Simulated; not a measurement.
Changing the pull rate V: crystal pulling from the melt: segregation, interface stability, heat balance and point-defect regime. Computed by a small Python program. Command: `OMP_NUM_THREADS=1 python calculate.py 3018351 3018352 out.jsonl pull sweep`. One thread of a shared host (Intel(R) Xeon(R) Processor @ 2.30GHz), about 0.03 s of CPU time with the checks.

A dilute solute; steady pulling with a flat interface unless it is found unstable.

Inputs (values chosen for the exercise, modelled on phosphorus in silicon):
```
quantity                         value          unit
equilibrium coefficient k0        0.34             -
initial melt concentration C0  3.2e+19        1/cm^3
diffusivity in the melt D      0.00033        cm^2/s
kinematic viscosity nu          0.0032        cm^2/s
crystal rotation                    20           rpm
gradient in the melt G_L             6          K/cm
solid conductivity k_S            22.6       W/(m K)
melt conductivity k_L             57.8       W/(m K)
latent heat per volume L          4220        J/cm^3
melting point T_m                 1685             K
interface energy gamma            0.35         J/m^2
frozen fraction g                 0.83             -
critical ratio xi_c               0.13  mm^2/(min K)
```

Loss from the melt surface: none.

Constants: k_B = 1.380649e-23 J/K.

Method:
- delta = 1.61 D^(1/3) nu^(1/6) omega^(-1/2), omega = 2 pi rpm/60; k_eff = k0/[k0 + (1 - k0) exp(-V delta/D)] (Burton, Prim and Slichter); the melt at the interface is enriched by k_eff/k0.
- Axial profile: C_s = k_eff C0 (1 - g)^(k_eff - 1); bulk melt C_L = C_s/k_eff. Usable fraction: the g at which C_s has changed by 30 % from its first value (0.99 at most).
- k_S G_S = k_L G_L + L V; the largest rate for this G_S, with G_L = 0, is k_S G_S/L. Voronkov: the crystal grows vacancy-rich if V/G_S > xi_c and interstitial-rich if below; at fixed G_L the neutral rate solves V = xi_c G_S(V).
- Liquidus slope per concentration (van 't Hoff): |m| = k_B T_m^2 (1 - k0)/L. Solute gradient at the interface: G_C = (V/D) C_s (1 - k0)/k0. Constitutional supercooling sets in when |m| G_C > G_L. Critical C_s from the equality.
- Mullins-Sekerka for a thick solute layer: a ripple of wave number w grows if S(w) = -Gam w^2 - G* + |m| G_C (w* - V/D)/(w* - (1 - k0) V/D) > 0, Gam = gamma T_m/L, G* = (k_S G_S + k_L G_L)/(k_S + k_L), w* = V/(2D) + sqrt((V/(2D))^2 + w^2).
- The critical C_s is that at which the maximum of S over w is zero.

One run for each value; columns: (1) pull rate V (mm/min); (2) k_eff; (3) V/G_S (mm^2/(min K)); (4) critical C_s (1/cm^3); (5) critical C_s, Mullins-Sekerka (1/cm^3); (6) gradient in the solid G_S (K/cm):
```
(1)       (2)      (3)         (4)         (5)     (6)
0.10  0.34335  0.05418  9.9824e+20  1.5914e+21   18.46
0.15  0.34503  0.07495  6.6550e+20  1.1119e+21   20.01
0.23  0.34773  0.10221  4.3402e+20  7.7824e+20   22.50
0.36  0.35214  0.13560  2.7729e+20  5.5224e+20   26.55
0.55  0.35863  0.16943  1.8150e+20  4.1412e+20   32.46
0.84  0.36863  0.20247  1.1884e+20  3.2386e+20   41.49
1.30  0.38473  0.23297  7.6788e+19  2.6347e+20   55.80
3.00  0.44617  0.27597  3.3275e+19  2.0172e+20  108.71
```

Give the missing row, pull rate V (mm/min) = 2.00.

Computed row; columns: (1) pull rate V (mm/min); (2) k_eff; (3) V/G_S (mm^2/(min K)); (4) critical C_s (1/cm^3); (5) critical C_s, Mullins-Sekerka (1/cm^3); (6) gradient in the solid G_S (K/cm):
```
(1)       (2)      (3)         (4)         (5)    (6)
2.00  0.40970  0.25778  4.9912e+19  2.2513e+20  77.59
```

Interpolating between the two neighbouring rows (the first column on a logarithmic scale, the others too where they are positive) misses most in critical C_s, Mullins-Sekerka (1/cm^3), by 2.0 %. Over the rows, k_eff rises from 0.343 to 0.446 (exponent d ln y / d ln x 0.012 between the first rows and 0.21 between the last); V/G_S (mm^2/(min K)) rises from 0.0542 to 0.276 (exponent d ln y / d ln x 0.80 between the first rows and 0.17 between the last); critical C_s (1/cm^3) falls from 9.98e20 to 3.33e19 (exponent d ln y / d ln x about -1.0 throughout). The exponent of critical C_s stays at -1: G_C is proportional to V. V/G_S grows more slowly than V because latent heat steepens G_S; its ceiling is k_S/L = 0.321 mm^2/(min K). It passes xi_c between 0.230 and 0.360 mm/min.

Caution (all rows): the onset wavelength exceeds the stirred boundary layer, so flow cuts off the solute field assumed in this theory.

Extremes, crossings and ranges named in words are read from the listed rows.
